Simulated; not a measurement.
Comparisons within one model: k.p theory built from an empirical-pseudopotential calculation at Gamma. A value that a table varies takes the place of the one given here.

Empirical pseudopotential on the fcc lattice, atoms at +/- tau, tau = a (1,1,1)/8, no spin-orbit coupling. H(G,G') = c (2 pi/a)^2 |k + G|^2 delta + VS(q) cos(q.tau) + i VA(q) sin(q.tau), q = G - G', c = hbar^2/2m0; k and G in units of 2 pi/a; VS at |q|^2 = 3, 8, 11 and VA at 3, 4, 11, in rydberg, zero elsewhere. The basis is fixed: all 59 G with |G|^2 up to Gcut. Energies are counted from the fourth level at Gamma.

k.p in the lowest n states at Gamma: H_nm = (E_n + c k^2) delta + 2 c k.<n|G|m>, k in 1/angstrom; with all states of the basis it is exact.

Empirical pseudopotential on the fcc lattice, atoms at +/- tau, tau = a (1,1,1)/8, no spin-orbit coupling. H(G,G') = c (2 pi/a)^2 |k + G|^2 delta + VS(q) cos(q.tau) + i VA(q) sin(q.tau), q = G - G', c = hbar^2/2m0; k and G in units of 2 pi/a; VS at |q|^2 = 3, 8, 11 and VA at 3, 4, 11, in rydberg, zero elsewhere. The basis holds all G with |G|^2 up to a cut-off. Energies are counted from the fourth level at Gamma.

For a multiplet A of d_A states, W(B) = (4 c/(3 d_A)) sum over n in A, m in B and i = x, y, z of |<n|G_i|m>|^2 (G in 1/angstrom, <n|G_i|m> = sum_G c_n(G)* G_i c_m(G)); the mean inverse mass of A is 1 + sum_B W(B)/(E_A - E_B). Multiplets with W = 0 are left out.

Valence parameters: D(u) = c + 4 c^2 sum_m <n|u.G|m><m|u.G|n'>/(0 - E_m) on the valence triplet, in units of c, has eigenvalues L, M, M along [100] and (L + 2M + 2N)/3, (L + 2M - N)/3 twice along [111]; g1 = -(L + 2M)/3, g2 = -(L - M)/6, g3 = -N/6.

Constants: hbar^2/2m0 = 3.80998211 eV angstrom^2; Ry = 13.60569312 eV.

Parameters, chosen for this exercise (near those of GaAs; shifted at random, so the results belong to these values and not to a real crystal):
- a = 5.654 angstrom (lattice constant)
- VS = (-0.234, 0.011, 0.061) Ry (symmetric form factors)
- VA = (0.071, 0.048, 0.012) Ry (antisymmetric form factors)
- Gcut = 12 (2 pi/a)^2 (largest |G|^2 of the fixed basis)
- VS3 = -0.234 Ry
- VS8 = 0.011 Ry
- VS11 = 0.061 Ry
- VA3 = 0.071 Ry
- VA4 = 0.048 Ry
- VA11 = 0.012 Ry

## How many bands a k.p model needs: band 5 from Gamma to X

Band 5 (counted from below) at k = f (1, 0, 0) 2 pi/a; n ends on whole multiplets.

Energies (eV):
```
f      n = 8  n = 15  n = 27  n = 59 (exact)
0.000  1.474   1.474   1.474           1.474
0.125  2.185   2.150   2.148           2.148
0.250  3.477   3.206   3.201           3.200
0.375  4.987   3.136   3.114           3.111
0.500  5.776   2.663   2.623           2.617
0.625  6.499   2.311   2.247           2.238
0.750  7.381   2.110   2.012           2.000
0.875  8.423   2.071   1.926           1.908
1.000  9.624   2.117   1.948           1.909
```

With n = 8 the band stays within 0.05 eV of the exact one up to f = 0.125 (error at X: +7.715 eV). With n = 15 the band stays within 0.05 eV of the exact one up to f = 0.500 (error at X: +0.208 eV). With n = 27 the band stays within 0.05 eV of the exact one over the whole line (error at X: +0.039 eV). A smaller basis can only raise a level. The exact band has its minimum on these points at f = 0.000; n = 8 puts it at f = 0.000.

## Convergence with the plane-wave basis

E_s is the lowest empty singlet, Ep its W to the valence triplet, m its mass.

Results:
```
cut-off  plane waves  E_s (eV)  Ep (eV)  m (m0)    g1    g2    g3
8                 27     1.413    17.91  0.0734  5.78  1.78  2.49
11                51     1.436    18.25  0.0732  5.76  1.87  2.44
12                59     1.474    18.23  0.0750  5.72  1.78  2.41
16                65     1.473    18.25  0.0749  5.74  1.79  2.42
19                89     1.472    18.25  0.0749  5.74  1.79  2.41
20               113     1.476    18.25  0.0751  5.73  1.78  2.41
24               137     1.478    18.25  0.0752  5.73  1.78  2.41
```

Against the last row, E_s errs most, by -0.064 eV, at cut-off 8, and by -0.001 eV in the last row but one. Ep varies by 1.9 % over the table and m by 2.7 %: the mass, near E_s/Ep, inherits the errors of both. Local form factors fix the converged values only roughly. The gap is a difference of two levels, so it need not converge steadily, and here it does not.

## What each form factor does (empirical-pseudopotential levels)

Lowest empty singlet and triplet at Gamma and the valence width there (fixed basis); lowest empty level at X = (1,0,0) and L = (1/2,1/2,1/2) from the valence top, these levels and that top with all |k + G|^2 up to 21. Singlet and triplet count orbital degeneracy. VS3 is VS at |q|^2 = 3, and so on. The row for a keeps the form factors fixed, so it is no model of a real expansion, which changes them too. Each row changes one parameter from the base and keeps the others.

Results:
```
case                singlet (eV)  triplet (eV)  X (eV)  L (eV)  width (eV)
base                       1.474         4.491   1.889   1.739      12.197
a = 5.711 angstrom         1.515         4.516   2.023   1.825      11.933
VS3 = -0.244 Ry            1.454         4.624   2.140   1.847      12.189
VS8 = 0.001 Ry             1.026         4.574   1.856   1.531      12.349
VS11 = 0.051 Ry            0.978         4.327   1.643   1.411      12.403
VA3 = 0.061 Ry             1.390         4.378   1.694   1.655      12.169
VA4 = 0.038 Ry             1.466         4.316   1.856   1.583      12.168
VA11 = 0.002 Ry            1.697         4.494   2.011   1.811      12.115
```

The largest shifts from the base row, up to three for each result and ties (the steps differ in size, so this ranks the rows, not the parameters). singlet (eV): VS11 -0.496, VS8 -0.448, VA11 +0.223. triplet (eV): VA4 -0.175, VS11 -0.164, VS3 +0.133. X (eV): VS3 +0.251, VS11 -0.246, VA3 -0.196. L (eV): VS11 -0.328, VS8 -0.209, VA4 -0.156. width (eV): a -0.265, VS11 +0.206, VS8 +0.152.

A small program: `OMP_NUM_THREADS=1 python calculate.py 1050415 1050416 out.jsonl`; about 0.3 s, one thread, shared Intel(R) Xeon(R) Processor @ 2.30GHz.
